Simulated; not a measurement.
Changing the total pressure p: silicon, its oxide and volatile SiO: active and passive oxidation, oxide removal in vacuum and hydrogen. Computed by a small Python program. Command: `OMP_NUM_THREADS=1 python calculate.py 3020260 3020261 out.jsonl sioeq sweep`. One thread of a shared host (Intel(R) Xeon(R) Processor @ 2.30GHz), about 0.01 s of CPU time with the checks.

Ideal gases, pure solids, standard pressure 1e5 Pa; N_Si = 49.9 atoms/nm^3, N_ox = 22.1 SiO2/nm^3, masses SiO 44.085 u and O2 31.998 u.

Inputs (values chosen for the exercise, modelled on the Si-O-H system):
```
quantity                                            value       unit
dH of Si + SiO2 -> 2 SiO(g)                           699     kJ/mol
dS of Si + SiO2 -> 2 SiO(g)                           334  J/(mol K)
temperature T                                        1000          K
oxidant fraction y                                  0.079        ppm
gas diffusivity of the oxidant at 273 K and 1e5 Pa   0.24     cm^2/s
diffusivity ratio D(SiO)/D(oxidant)                  0.72          -
boundary layer delta                                  1.6         cm
oxide thickness d                                     1.4         nm
evaporation coefficient alpha of SiO                0.037          -
```

Ambient: O2 in an inert gas.

Constants: R = 8.314462618 J/(mol K); u = 1.6605390666e-27 kg; k_B = 1.380649e-23 J/K.

Method:
- At the Si/SiO2 contact p_eq(SiO) = 1e5 Pa x exp[-(dH - T dS)/(2 R T)]. Free evaporation: flux = alpha p_eq/sqrt(2 pi M k_B T); two SiO remove one SiO2, so the oxide thins at flux/(2 N_ox).
- Wagner's model: across one boundary layer the oxidant flows in and SiO out, 2 Si + O2 -> 2 SiO, so p_SiO(surface) = 2 p_ox/ratio of diffusivities. Oxide forms when this reaches p_eq: p_c = (1/2) [D(SiO)/D(ox)] p_eq. D = D0 (T/273)^1.75 (1e5/p); etch rate when active = 2 D p_ox/(delta k_B T N_Si). The oxidant pressure at the surface is taken as zero.
- p_ox = y p.
- The net loss of SiO is the evaporation flux alpha p_eq/sqrt(2 pi M k_B T) in series with diffusion, D(SiO) p_eq/(delta k_B T) with D(SiO) = ratio x D0 (T/273)^1.75 (1e5/p), less the oxidant supply, p_ox/p_c times that diffusion flux; time = 2 N_ox d/flux; none if the net flux is not positive (shown as 0).

One run for each value; columns: (1) total pressure p (Pa); (2) temperature above which the surface stays bare (K); (3) p_ox/p_c; (4) bake time (s); (5) etch rate at min(p_ox, p_c) (nm/min):
```
(1)        (2)         (3)  (4)         (5)
100      993.1  7.4810e-01    0  2.0018e-02
320     1021.2  2.3939e+00    0  8.3622e-03
1000    1050.3  7.4810e+00    0  2.6759e-03
3200    1081.7  2.3939e+01    0  8.3622e-04
10000   1114.4  7.4810e+01    0  2.6759e-04
32000   1149.9  2.3939e+02    0  8.3622e-05
100000  1186.8  7.4810e+02    0  2.6759e-05
```

Over the rows, temperature above which the surface stays bare (K) rises from 993 to 1190 (exponent d ln y / d ln x 0.024 between the first rows and 0.028 between the last); p_ox/p_c rises from 0.748 to 748 (exponent d ln y / d ln x about 1.0 throughout); bake time (s) does not change. At the high end the exponent of etch rate at min(p_ox, p_c) is -1.00, close to -1: capped at p_c while D falls as 1/p. At fixed purity the oxidant pressure falls with the total pressure while p_c does not, so low pressure lowers the bake temperature. A bake time of 0 marks rows where oxide already present is not removed.

Caution (all rows): real oxides go by voids that nucleate and spread, which takes longer than uniform thinning. Caution (rows 100): near the boundary oxide covers the surface in patches, and roughening and pitting are worst.
